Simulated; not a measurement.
# Inputs raised by 2 %, one at a time

Model: interdiffusion of a quantum well during annealing: blurred potential and shift of the confined levels. Computed by a small Python program. Command: `OMP_NUM_THREADS=1 python calculate.py 3023515 3023516 out.jsonl qwi sens`. One thread of a shared host (Intel(R) Xeon(R) Processor @ 2.30GHz), about 0.08 s of CPU time with the checks.

A square well of width w is blurred by Fick diffusion with a constant coefficient; band offsets are linear in composition, masses are uniform, and strain and excitons are ignored.

Inputs (values chosen for the exercise, modelled on SiGe in silicon (holes and electrons as a model)): well width w = 5.3 nm; electron mass m_e = 0.19 m_0; hole mass m_h = 0.271 m_0; conduction offset V_c = 0.035 eV; valence offset V_v = 0.27 eV; prefactor D0 = 0.024 cm^2/s; activation energy E = 3.93 eV; anneal temperature T = 980 C; anneal time t = 1200 s.

Constants: k_B = 8.617333262e-05 eV/K; hbar^2/(2 m_0) = 3.80998212 eV angstrom^2.

Method:
- D = D0 exp(-E/(k_B T)); L = sqrt(D t); share of well material at the centre erf(w/(4L)); 1 nm = 1e-7 cm.
- Temperatures in kelvin are T(C) + 273.15.
- With L = sqrt(D t) and the share at the centre erf(w/(4L)). After the anneal: V(z) = V {1 - (1/2)[erf((w/2 - z)/(2L)) + erf((w/2 + z)/(2L))]}, energies counted from the original well bottom. Finite differences on 3000 points over |z| < w/2 + 6L + 25 nm; shifts are taken against the same grid with cell-averaged square steps.
- Rise of the bottom = V (1 - share at the centre). Overlap = |<electron|hole>|^2.

Runs; columns: (1) input moved; (2) from; (3) to; (4) blue shift of the transition (meV); (5) shift of the electron level (meV); (6) shift of the hole level (meV); (7) share at the centre:
```
(1)                           (2)      (3)     (4)    (5)     (6)     (7)
base run                        -        -  17.817  1.228  16.588  0.9947
well width w (nm)             5.3    5.406  17.118  1.218  15.900  0.9956
hole mass m_h (m_0)         0.271  0.27642  17.787  1.228  16.558  0.9947
conduction offset V_c (eV)  0.035   0.0357  17.858  1.269  16.588  0.9947
valence offset V_v (eV)      0.27   0.2754  18.118  1.228  16.889  0.9947
prefactor D0 (cm^2/s)       0.024  0.02448  18.162  1.250  16.912  0.9943
anneal time t (s)            1200     1224  18.162  1.250  16.912  0.9943
```

Exponents ln(y'/y) / ln(x'/x):
```
input                  blue shift of the transition  shift of the electron level  shift of the hole level  share at the centre
well width w                                 -2.021                       -0.413                   -2.139                0.043
hole mass m_h                                -0.085                        0.000                   -0.091                0.000
conduction offset V_c                         0.116                        1.658                    0.000                0.000
valence offset V_v                            0.846                        0.000                    0.908                0.000
prefactor D0                                  0.968                        0.897                    0.977               -0.024
anneal time t                                 0.968                        0.897                    0.977               -0.024
```

Which inputs matter most for each result?

Among the inputs moved here: blue shift of the transition answers most in size to well width w (exponent -2.021), next to prefactor D0 (+0.968). Its exponent +0.968 in prefactor D0: first order in L^2 = D t. Its exponent +0.968 in anneal time t: first order in L^2 = D t. Shift of the electron level answers most in size to conduction offset V_c (exponent +1.658), next to prefactor D0 (+0.897); its exponent is below 0.0005 for hole mass m_h, valence offset V_v. Shift of the hole level answers most in size to well width w (exponent -2.139), next to prefactor D0 (+0.977); its exponent is below 0.0005 for conduction offset V_c. Share at the centre answers most in size to well width w (exponent +0.043), next to prefactor D0 (-0.024); its exponent is below 0.0005 for hole mass m_h, conduction offset V_c, valence offset V_v.
